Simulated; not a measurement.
# From dG_x at the activity a back to activity of metal 1 in an alloy

Model: Ellingham lines: oxide stability, oxygen pressures, gas ratios and reactions at interfaces. Computed by a small Python program. Command: `OMP_NUM_THREADS=1 python calculate.py 3007724 3007725 out.jsonl elling inv`. One thread of a shared host (Intel(R) Xeon(R) Processor @ 2.30GHz), about 0.01 s of CPU time with the checks.

dG = dH - T dS with constant dH and dS, pure solids at unit activity unless said otherwise, pressures in bar. The gas reaction is 2 H2 + O2 -> 2 H2O. Melting, changes of phase, lower oxides and carbides, which would bend or add lines, are left out.

Inputs (values chosen for the exercise, modelled on Cr2O3 (oxide 1) and SiO2 (oxide 2)):
```
quantity                             value       unit
dH of oxide 1                       -751.2  kJ/mol O2
dS of oxide 1                         -171  J/(mol K)
dH of oxide 2                       -910.3  kJ/mol O2
dS of oxide 2                         -170  J/(mol K)
metal atoms per O2 in oxide 1, n  1.333333          -
temperature T                         1100          K
```

Reactions per mole of O2: 4/3 Cr + O2 -> oxide 1; Si + O2 -> oxide 2.

Constants: R = 8.314462618 J/(mol K).

Method. dG = dH - T dS; metal and oxide coexist at log10 p(O2) = dG/(R T ln 10). Metal 2 + oxide 1 -> metal 1 + oxide 2 has dG_x = dG_2 - dG_1 per mole of O2 moved. With metal 1 dissolved at activity a the reaction gains n R T ln a; it is at equilibrium for log10 a* = -dG_x/(n R T ln 10). The lines cross at T_x = (dH_2 - dH_1)/(dS_2 - dS_1).

Task: A run gave the result below. Find the activity of metal 1 in an alloy, known to lie between 0.17 and 0.34.

dG_x at the activity a = -175.859 kJ/mol O2

Result:

Each step takes the trial c = (a f_b - b f_a)/(f_b - f_a), f being the result less the target and a, b, c the logarithms of the listed values; c replaces end b, the old b replaces a if the sign of f changed, and otherwise f_a is halved.

Scan of the range:
```
activity of metal 1 in an alloy  dG_x at the activity a (kJ/mol O2)
0.170                                                      -181.808
0.191                                                      -180.388
0.214                                                      -179.001
0.240                                                      -177.603
0.270                                                      -176.167
0.303                                                      -174.761
0.340                                                      -173.356
```

False position (Illinois rule, in the logarithm of the input) inside the bracket:
```
step  end a  end b     trial  dG_x at the activity a (kJ/mol O2)
1      0.27  0.303  0.276900                            -175.859
```

dG_x at the activity a rises at every point of a 13-point scan of the range (every second point is shown), so one value fits; it is bracketed by 0.270 and 0.303. Answer: activity of metal 1 in an alloy = 0.2769.
